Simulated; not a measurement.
Virtual-crystal alloy A(1-x)B(x) in sp3s* tight binding, step by step. Values are carried at full precision from step to step, so a last printed digit may differ when a step is redone from the rounded ones.

Virtual crystal: a(x) = (1 - x) aA + x aB (Vegard); the six levels are averaged linearly; the seven couplings follow Harrison's rule, V(x) a(x)^2 = (1 - x) V_A aA^2 + x V_B aB^2. No spin-orbit coupling and no disorder. Gaps are measured from the top of the valence band at Gamma; the Delta value is the minimum on (kx,0,0) for kx from 0.5 to 1.

Inputs chosen for the exercise (A near a published set for InP, B for GaP; such sets place X and L only to about 0.5 eV; the results hold for these values, not for the real material):
```
symbol  value                                                                                           unit      meaning
aA      5.874                                                                                           angstrom  lattice constant of A
aB      5.448                                                                                           angstrom  of B
pA      (-8.557, 0.877, -1.487, 4.038, 8.243, 7.094, -5.341, 1.877, 4.237, 2.231, 5.572, 3.465, 4.48)   eV        order Esa, Epa, Esc, Epc, Exa, Exc, Vss, Vxx, Vxy, Vsapc, Vscpa, Vxapc, Vpaxc
pB      (-8.128, 1.121, -2.206, 4.108, 8.531, 7.163, -7.487, 2.157, 5.154, 4.274, 6.325, 4.646, 5.112)  eV        the same for B
x       0.42                                                                                                      fraction of B
```

## Parameters of the alloy

Form a(x) and the thirteen parameters.

a(x) = 5.6951 angstrom

parameters (eV): Esa -8.3768, Epa 0.9795, Esc -1.7890, Epc 4.0674, Exa 8.3640, Exc 7.1230, Vss -6.1731, Vxx 1.9872, Vxy 4.5952, Vsapc 3.0193, Vscpa 5.8690, Vxapc 3.9236, Vpaxc 4.7290

Against a plain linear average the 1/a^2 rule changes Vss by +69.2 meV and Vxy by -26.9 meV.

## Levels at Gamma

The parameters stand in the order Esa, Epa, Esc, Epc, Exa, Exc, Vss, Vxx, Vxy, Vsapc, Vscpa, Vxapc, Vpaxc. At k = 0 the s levels are the roots of [[Esa, Vss], [Vss, Esc]] and the p levels those of [[Epa, Vxx], [Vxx, Epc]]; the direct gap runs from the lower p root to the lower of the two upper roots.

s roots (eV): [-12.0798, 1.9140]

p roots (eV): [0.0070, 5.0399]

direct gap = 1.9071 eV

The lowest empty level at Gamma is s-like.

## The Hamiltonian at L

sp3s* tight binding, nearest neighbours only: anion (a) at 0, cation (c) at a/4 (1,1,1), orbitals s, px, py, pz, s* on each; k in units of 2 pi/a. With phases e_j = exp(i (pi/2) k.n_j) for n = (1,1,1), (1,-1,-1), (-1,1,-1), (-1,-1,1): g0 = (e1+e2+e3+e4)/4, g1 = (e1+e2-e3-e4)/4, g2 = (e1-e2+e3-e4)/4, g3 = (e1-e2-e3+e4)/4. The diagonal holds the levels Esa, Epa, Exa (s*) and Esc, Epc, Exc. Anion-cation block: <sa|sc> = Vss g0; <sa|xc> = Vsapc g1; <xa|sc> = -Vscpa g1; <xa|xc> = Vxx g0; <xa|yc> = <ya|xc> = Vxy g3, <xa|zc> = <za|xc> = Vxy g2, <ya|zc> = <za|yc> = Vxy g1; <s*a|xc> = Vxapc g1; <xa|s*c> = -Vpaxc g1; y and z take g2 and g3 in place of g1; s-s* and s*-s* vanish.

k = (1/2,1/2,1/2); parameters in the order Esa, Epa, Esc, Epc, Exa, Exc, Vss, Vxx, Vxy, Vsapc, Vscpa, Vxapc, Vpaxc.

g0, g1, g2, g3: [0.3536-0.3536i, -0.3536+0.3536i, -0.3536+0.3536i, -0.3536+0.3536i]

H (eV), rows sa, xa, ya, za, s*a, sc, xc, yc, zc, s*c and columns alike:
```
[[-8.3768, 0, 0, 0, 0, -2.1825+2.1825i, -1.0675+1.0675i, -1.0675+1.0675i, -1.0675+1.0675i, 0],
 [0, 0.9795, 0, 0, 0, 2.0750-2.0750i, 0.7026-0.7026i, -1.6247+1.6247i, -1.6247+1.6247i, 1.6720-1.6720i],
 [0, 0, 0.9795, 0, 0, 2.0750-2.0750i, -1.6247+1.6247i, 0.7026-0.7026i, -1.6247+1.6247i, 1.6720-1.6720i],
 [0, 0, 0, 0.9795, 0, 2.0750-2.0750i, -1.6247+1.6247i, -1.6247+1.6247i, 0.7026-0.7026i, 1.6720-1.6720i],
 [0, 0, 0, 0, 8.3640, 0, -1.3872+1.3872i, -1.3872+1.3872i, -1.3872+1.3872i, 0],
 [-2.1825-2.1825i, 2.0750+2.0750i, 2.0750+2.0750i, 2.0750+2.0750i, 0, -1.7890, 0, 0, 0, 0],
 [-1.0675-1.0675i, 0.7026+0.7026i, -1.6247-1.6247i, -1.6247-1.6247i, -1.3872-1.3872i, 0, 4.0674, 0, 0, 0],
 [-1.0675-1.0675i, -1.6247-1.6247i, 0.7026+0.7026i, -1.6247-1.6247i, -1.3872-1.3872i, 0, 0, 4.0674, 0, 0],
 [-1.0675-1.0675i, -1.6247-1.6247i, -1.6247-1.6247i, 0.7026+0.7026i, -1.3872-1.3872i, 0, 0, 0, 4.0674, 0],
 [0, 1.6720+1.6720i, 1.6720+1.6720i, 1.6720+1.6720i, 0, 0, 0, 0, 0, 7.1230]]
```

## Levels at L

Diagonalise H; four bands are filled. The top of the valence band is the lower p root at Gamma.

levels (eV): [-10.2261, -6.2031, -1.1119, -1.1119, 2.0217, 4.1791, 6.1588, 6.1588, 9.3400, 11.2564]

gap from the valence top to L = 2.0147 eV

## The three valleys

The same at Gamma, along Delta and at L.

gaps (eV): Gamma 1.9071, Delta 2.3479, L 2.0147

position of the Delta minimum = 1.000 2 pi/a

In this model the alloy is direct, with its lowest valley at Gamma and the next 108 meV above. So small a spacing lies within the error of the model, so its order says little about the real alloy. The bowing from disorder and bond relaxation, left out here, lowers real gaps, by tenths of an eV in badly matched pairs.

## Checks

- Direct gap from the blocks against the full matrix: both 1.90707.

A small program; command `OMP_NUM_THREADS=1 python calculate.py 1452897 1452898 out.jsonl`; about 0.09 s on one thread of a shared Intel(R) Xeon(R) Processor @ 2.30GHz.
